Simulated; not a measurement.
Worked calculation: mobility limited by charged threading dislocations. Computed by a small Python program that keeps every step. Command: `OMP_NUM_THREADS=1 python calculate.py 3030902 3030903 out.jsonl disl walk`. One thread of a shared host (Intel(R) Xeon(R) Processor @ 2.30GHz), about 0.01 s of CPU time with the checks. Intermediate numbers are printed to about 7 digits and carried at full precision; extremes and crossings named in words are read from the listed rows.

Parallel lines trap electrons, one site every c, and the current flows across them. Donors are taken as fully ionised and statistics as non-degenerate; SI units, mass times m_0.

Inputs (values chosen for the exercise, modelled on GaAs on silicon): effective mass m = 0.065 m_0; permittivity eps = 12.9; site spacing c along the line = 4 angstrom; largest filling f_0 = 0.5; acceptor level E_t below the band edge = 0.33 eV; dislocation density N_dis = 3.4e+07 1/cm^2; donor density N = 2.3e+17 1/cm^3; lattice mobility at 300 K = 8600 cm^2/(V s); temperature T = 350 K.

Band: parabolic. Filling of the line: given.

Constants: eps_0 = 8.8541878128e-12 F/m; k_B = 1.380649e-23 J/K; e = 1.602176634e-19 C; hbar = 1.054571817e-34 J s; m_0 = 9.1093837015e-31 kg.

## Line charge and screening

The filling is f = f_0; Read radius R = sqrt(f/(pi c N)). Free electrons n = N - f N_dis/c; screening length lambda = sqrt(eps eps_0 k_B T/(e^2 n)).

filling f = 0.5

Read radius R = 41.59261 nm

free electrons n = 2.295750e+17 1/cm^3

screening length lambda = 9.677701 nm

share of electrons trapped = 0.1847826 %

The depleted cylinders cover 0.18 % of the area; the mean distance between lines is 1710 nm. Caution: the potential of a line filled this far exceeds the acceptor depth E_t = 0.33 eV, so its own charge would keep f lower. Caution: the Read radius sqrt(f/(pi c N)) exceeds three screening lengths: the line potential is not weak, and the Born approximation overstates the scattering, possibly several times.

## Dislocation scattering

tau(k) = hbar^3 (eps eps_0)^2 c^2 (1 + 4 lambda^2 k^2)^(3/2)/(N_dis m e^4 f^2 lambda^4), k the wave number across the lines; mu_dis = (e/m) int x tau exp(-x) dx with x = hbar^2 k^2/(2 m k_B T), 160 Gauss-Legendre points in sqrt(x) from 0 to sqrt(32). Closed form for lambda k >> 1: mu = 30 sqrt(2 pi) (eps eps_0)^2 c^2 (k_B T)^(3/2)/(N_dis e^3 f^2 lambda sqrt(m)).

tau at x = 1 = 7683.763 fs

dislocation mobility = 660594.3 cm^2/(V s)

closed form = 640488.8 cm^2/(V s)

The closed form is 97.0 % of the integral.

## Total mobility

Other processes: Brooks-Herring mobility of a classical gas, mu_I = 128 sqrt(2 pi) (eps eps_0)^2 (k_B T)^(3/2)/(N e^3 sqrt(m) [ln(1 + b) - b/(1 + b)]), b = 24 m k_B T lambda^2/hbar^2; lattice mobility times (T/300 K)^(-2); Matthiessen's rule.

impurity mobility = 19758.41 cm^2/(V s)

lattice mobility = 6318.367 cm^2/(V s)

total mobility = 4752.990 cm^2/(V s)

resistivity = 0.005720027 ohm cm

Dislocations hold 1 % of 1/mu, impurities 24 % and the lattice 75 %. Dislocation and lattice-plus-impurity scattering would be equal at N_dis = 4.7e9 per cm^2 if n and f stayed as they are.

Checks made by the program: relaxation time against the angular integral of the screened line potential (relative difference below 1e-10).
